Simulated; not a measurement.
From G(t) - G(o) back to temperature T: competing polymorphs of an oxide film: bulk, surface, grain-boundary, dopant and field terms. Computed by a small Python program. Command: `OMP_NUM_THREADS=1 python calculate.py 3023993 3023994 out.jsonl polymorph inv`. One thread of a shared host (Intel(R) Xeon(R) Processor @ 2.30GHz), about 0.02 s of CPU time with the checks.

Phases: monoclinic m (reference), polar orthorhombic o, tetragonal t. Free energies per formula unit (f.u.); 1 J/m^2 x angstrom^3/nm = 6.241509 meV.

Inputs (values chosen for the exercise, of the order of those of hafnia and zirconia):

| quantity | value | unit |
|---|---|---|
| energy of the polar phase o over m | 79.4 | meV/f.u. |
| energy of the tetragonal phase t over m | 107 | meV/f.u. |
| entropy of o over m | 0.0076 | meV/(f.u. K) |
| entropy of t over m | 0.063 | meV/(f.u. K) |
| surface energy of m | 3.01 | J/m^2 |
| surface energy of o | 2.74 | J/m^2 |
| surface energy of t | 2.54 | J/m^2 |
| grain-boundary energy over surface energy | 0.48 | - |
| volume per formula unit Omega | 33.1 | angstrom^3 |
| film thickness h | 22 | nm |
| grain radius R | 16 | nm |
| dopant content x | 2.1 | % |
| shift of o per % of dopant | -6.7 | meV/f.u. |
| shift of t per % of dopant | -8.7 | meV/f.u. |

Geometry: columnar grains in a film.

Method. Bulk term b = H - T S + (shift) x, zero for m. The undoped bulk turns from m to t at T = H_t/S_t. Area per volume: A = 2/h + f_b/R (two free faces; the side wall 2/R is shared by two grains and carries f_b gamma); G = b + gamma Omega A.

Question. A run gave the result below. Find the temperature T, known to lie between 680 and 1700 K.

G(t) - G(o) = -37.16202 meV/f.u.

Answer.

Each step takes the trial c = (a f_b - b f_a)/(f_b - f_a), f being the result less the target and a, b, c the logarithms of the listed values; c replaces end b, the old b replaces a if the sign of f changed, and otherwise f_a is halved.

Scan of the range:

| temperature T (K) | G(t) - G(o) (meV/f.u.) |
|---|---|
| 680 | -19.2678 |
| 792 | -25.4726 |
| 923 | -32.7300 |
| 1080 | -41.4278 |
| 1250 | -50.8458 |
| 1460 | -62.4798 |
| 1700 | -75.7758 |

False position (Illinois rule, in the logarithm of the input) inside the bracket:

| step | end a | end b | trial | G(t) - G(o) (meV/f.u.) |
|---|---|---|---|---|
| 1 | 923.00 | 1080.00 | 999.92 | -36.9913 |
| 2 | 1080.00 | 999.92 | 1002.89 | -37.1558 |
| 3 | 1080.00 | 1002.89 | 1003.10 | -37.1678 |
| 4 | 1002.89 | 1003.10 | 1003.00 | -37.1620 |
| 5 | 1003.10 | 1003.00 | 1003.00 | -37.1620 |

G(t) - G(o) falls at every point of a 13-point scan of the range (every second point is shown), so one value fits; it is bracketed by 923 and 1080. The scan shows a straight line, so linear interpolation between any two rows gives the answer at once. Answer: temperature T = 1003 K.

Caution: this is an equilibrium ranking; real films often keep the phase that nucleates first on cooling from t.
